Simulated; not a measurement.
# Changing the dislocation density N_dis

Model: mobility limited by charged threading dislocations. Computed by a small Python program. Command: `OMP_NUM_THREADS=1 python calculate.py 3005129 3005130 out.jsonl disl sweep`. One thread of a shared host (Intel(R) Xeon(R) Processor @ 2.30GHz), about 0.01 s of CPU time with the checks.

Parallel lines trap electrons, one site every c, and the current flows across them. Donors are taken as fully ionised and statistics as non-degenerate; SI units, mass times m_0.

Inputs (values chosen for the exercise, modelled on ZnO):
```
quantity                                  value        unit
effective mass m                           0.27         m_0
permittivity eps                            8.1           -
site spacing c along the line               5.2    angstrom
largest filling f_0                           1           -
acceptor level E_t below the band edge     0.44          eV
donor density N                         6.9e+17      1/cm^3
lattice mobility at 300 K                   370  cm^2/(V s)
temperature T                               200           K
```

Band: parabolic. Filling of the line: limited by its own charge.

Constants: m_0 = 9.1093837015e-31 kg; k_B = 1.380649e-23 J/K; hbar = 1.054571817e-34 J s; e^2/(4 pi eps_0) = 14.39964548 eV angstrom; k_B = 8.617333262e-05 eV/K; eps_0 = 8.8541878128e-12 F/m; e = 1.602176634e-19 C.

Method:
- Filling f solves f = min(f_0, f*), where f* makes the line potential equal the available energy: (e^2 f/(4 pi eps eps_0 c)) (2 ln(R/r_0) - 1) = E_t - k_B T ln(N_c/N), R = sqrt(f/(pi c N)) the Read radius, r_0 = c/f, N_c = 2 (m k_B T/(2 pi hbar^2))^(3/2). Free electrons n = N - f N_dis/c; screening length lambda = sqrt(eps eps_0 k_B T/(e^2 n)).
- tau(k) = hbar^3 (eps eps_0)^2 c^2 (1 + 4 lambda^2 k^2)^(3/2)/(N_dis m e^4 f^2 lambda^4), k the wave number across the lines; mu_dis = (e/m) int x tau exp(-x) dx with x = hbar^2 k^2/(2 m k_B T), 160 Gauss-Legendre points in sqrt(x) from 0 to sqrt(32). Closed form for lambda k >> 1: mu = 30 sqrt(2 pi) (eps eps_0)^2 c^2 (k_B T)^(3/2)/(N_dis e^3 f^2 lambda sqrt(m)).
- Other processes: Brooks-Herring mobility of a classical gas, mu_I = 128 sqrt(2 pi) (eps eps_0)^2 (k_B T)^(3/2)/(N e^3 sqrt(m) [ln(1 + b) - b/(1 + b)]), b = 24 m k_B T lambda^2/hbar^2; lattice mobility times (T/300 K)^(-2); Matthiessen's rule.

One run for each value; columns: (1) dislocation density N_dis (1/cm^2); (2) total mobility (cm^2/(V s)); (3) dislocation mobility (cm^2/(V s)); (4) share of electrons trapped (%); (5) resistivity (ohm cm):
```
(1)          (2)         (3)         (4)     (5)
1.00e+06  429.98  2.2918e+07  9.1622e-04  0.0210
3.60e+06  429.96  6.3659e+06  3.2984e-03  0.0210
1.30e+07  429.87  1.7628e+06  1.1911e-02  0.0210
4.60e+07  429.58  4.9809e+05  4.2146e-02  0.0211
1.70e+08  428.47  1.3468e+05  1.5576e-01  0.0211
6.00e+08  424.67  3.8069e+04  5.4973e-01  0.0214
2.20e+09  410.94  1.0290e+04  2.0157e+00  0.0225
7.70e+09  368.31  2.8483e+03  7.0549e+00  0.0264
2.80e+10  253.90  6.8697e+02  2.5654e+01  0.0479
1.00e+11   49.15  6.0147e+01  9.1622e+01  2.1968
```

What does the table show, and why?

Over the rows, total mobility (cm^2/(V s)) falls from 430 to 49.1; dislocation mobility (cm^2/(V s)) falls from 2.29e7 to 60.1 (exponent d ln y / d ln x -1.0 between the first rows and -1.9 between the last); share of electrons trapped (%) rises from 9.16e-4 to 91.6 (exponent d ln y / d ln x about 1.0 throughout). At the low end the exponent of dislocation mobility is -1.00, close to -1: independent lines. The mobility has lost 10 % between 2.20e9 and 7.70e9 per cm^2.

Caution (rows 1.00e6, 3.60e6, 1.30e7, 4.60e7, 1.70e8, 6.00e8, 2.20e9, 7.70e9, 2.80e10): the Read radius sqrt(f/(pi c N)) exceeds three screening lengths: the line potential is not weak, and the Born approximation overstates the scattering, possibly several times. Caution (rows 1.00e11): the cylinders begin to overlap, so barriers and percolation replace independent scattering.

Extremes, crossings and ranges named in words are read from the listed rows.
